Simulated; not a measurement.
Inside a calculation. Model: self-consistent Fermi level with native defects, at growth and after a quench. Computed by a small Python program that keeps every step. Command: `OMP_NUM_THREADS=1 python calculate.py 3013568 3013569 out.jsonl scfermi walk`. One thread of a shared host (Intel(R) Xeon(R) Processor @ 2.30GHz), about 0.04 s of CPU time with the checks. Intermediate numbers are printed to about 6 digits and carried at full precision; extremes and crossings named in words are read from the listed rows.

Energies are counted from the top of the valence band (VBM); when the gap shrinks with temperature the conduction band moves and the levels stay. The added dopant is taken as fully ionised. D and A draw on one reservoir with opposite signs, as the two vacancies of a compound do.

Inputs (values chosen for the exercise, with bands modelled on ZnSe): gap E_g at 300 K = 2.75 eV; slope -dE_g/dT above 300 K = 0.0006 eV/K; electron mass m_e = 0.148 m_0; valleys M_c = 1; hole mass m_h = 0.723 m_0; E_f of the neutral native donor D = 1.359 eV; E_f of the neutral native acceptor A = 0.8339 eV; shift s of the chemical potential = 0.15 eV; site density N_s = 2.6e+22 cm^-3; dopant density N_X = 4.2e+16 cm^-3; growth temperature T_g = 1150 K; temperature of use T = 400 K.

Added shallow dopant: donor.

levels of D above the VBM, most positive state first (eV): [2.19]

levels of A above the VBM, (0/-1) first (eV): [1.32, 1.43]

Constants: m_0 = 9.1093837015e-31 kg; k_B = 1.380649e-23 J/K; h = 6.62607015e-34 J s; k_B = 8.617333262e-05 eV/K.

## Formation energies at E_F = 0

E_f(D, 0) = input + s and E_f(A, 0) = input - s; E_f(q, E_F = 0) follows from the levels, eps(q/q-1) = E_f(q - 1) - E_f(q) at E_F = 0.

E_f(q, E_F = 0) (eV): D(+1) -0.6810, D(0) 1.5090, A(0) 0.6839, A(-1) 2.0039, A(-2) 3.4339

## Bands at growth

E_g(T) = E_g - slope x max(0, T - 300 K). N_c = 2 M_c (2 pi m_e k_B T/h^2)^(3/2) and N_v = 2 (2 pi m_h k_B T/h^2)^(3/2), masses in units of m_0. At growth T = T_g.

E_g(T_g) = 2.24 eV

N_c(T_g) = 1.07233e+19 cm^-3

N_v(T_g) = 1.15783e+20 cm^-3

k_B T_g = 0.0990993 eV

## Charges across the gap at T_g

n = N_c F_1/2((E_F - E_g)/k_B T), p = N_v F_1/2(-E_F/k_B T). F_1/2(eta) = (2/sqrt(pi)) int_0^infinity sqrt(x)/(1 + exp(x - eta)) dx, by the trapezoid rule in t = sqrt(x) with step 0.02 up to t = 12 (for eta < -12 by exp(eta) - exp(2 eta)/2^(3/2)). In equilibrium c_q = N_s exp(-(E_f(q, 0) + q E_F)/k_B T). Net charge = p - n + sum q c_q + N_X; the log ratio is ln(positive charge/negative charge). Entries near or above N_s lie outside the dilute limit and only show that E_F cannot go there.

Densities (cm^-3):
```
E_F (eV)            n            p  charge on D  charge on A  log ratio
0.112     5.06464e+09  3.37474e+19  8.10155e+24  1.33009e+14    24.8326
0.448     1.50328e+11  1.25504e+18  2.72946e+23  3.94835e+15    18.0515
0.784     4.46202e+12  4.24399e+16  9.19569e+21  1.17529e+17    11.2675
1.120     1.32441e+14  1.43000e+15  3.09808e+20  3.78289e+18     4.4056
1.456     3.93060e+15  4.81778e+13  1.04376e+19  3.71663e+20    -3.5686
1.792     1.16237e+17  1.62314e+12  3.51649e+17  2.39550e+23   -13.3188
2.128     3.12554e+18  5.46844e+10  1.18473e+16  2.08438e+26   -22.0768
```

## Equilibrium at growth

E_F is the root of the log ratio, by 50 bisections between -0.5 eV and E_g + 0.5 eV.

E_F at growth = 1.31784 eV

n at growth = 9.75037e+14 cm^-3

p at growth = 1.94235e+14 cm^-3

Defects at growth:
```
state  E_f (eV)    c (cm^-3)
D(+1)   0.63684  4.20806e+19
D(0)    1.50900  6.33735e+15
A(0)    0.68390  2.61721e+19
A(-1)   0.68606  2.56075e+19
A(-2)   0.79822  8.25714e+18
```

total D = 4.20869e+19 cm^-3

total A = 6.00368e+19 cm^-3

The largest part of the positive charge comes from charged D (100 %) and that of the negative charge from charged A (100 %). Caution: above about 2e19 cm^-3 defects interact, pair and form bands, which the dilute model leaves out.

## After the quench to T

After a quench the totals of D and A stay as grown, and each is shared among its charge states with weights exp(-(E_f(q, 0) + q E_F)/k_B T).

E_F after the quench = 1.33994 eV

n after the quench = 21.4963 cm^-3

p after the quench = 311.306 cm^-3

Frozen defects:
```
state    c (cm^-3)  share of its total
D(+1)  4.20869e+19         1.00000e+00
D(0)   8.20090e+08         1.94856e-11
A(0)   2.06021e+19         3.43158e-01
A(-1)  3.67404e+19         6.11965e-01
A(-2)  2.69424e+18         4.48766e-02
```

The material is insulating: E_F lies so deep that free carriers are negligible. Carriers of the sign that the dopant should give amount to 5.1e-14 % of its density. E_F lies within 0.58 k_B T of the level of A at 1.32 eV.

## Slow cooling against a quench

Each E_F by bisection; full equilibrium lets the defects form and vanish at every T.

Two histories (densities in cm^-3):
```
T (K)  E_F, equilibrium (eV)            n            p  all defects  E_F, frozen (eV)    n, frozen    p, frozen
1000                 1.32293  7.30948e+13  2.01980e+13  3.68173e+19           1.32335  7.34504e+13  2.01002e+13
850                  1.32807  2.28658e+12  9.82664e+11  9.27287e+18           1.32864  2.30440e+12  9.75065e+11
700                  1.33445  1.75130e+10  1.35709e+10  1.29753e+18           1.33354  1.72500e+10  1.37778e+10
550                  1.36566  1.73506e+07  1.17287e+07  7.42679e+16           1.33767  9.61157e+06  2.11723e+07
400                  1.47284  1.01591e+03  6.58715e+00  2.37149e+16           1.33994  2.14963e+01  3.11306e+02
```

At 400 K equilibrium would leave 2.37e16 defects per cm^3 against 1.02e20 frozen in, and E_F differs by -0.133 eV. Both histories end semi-insulating. Real samples lie between, set by the temperature at which diffusion stops.

Checks made by the program: neutrality at growth (relative difference below 1e-10).
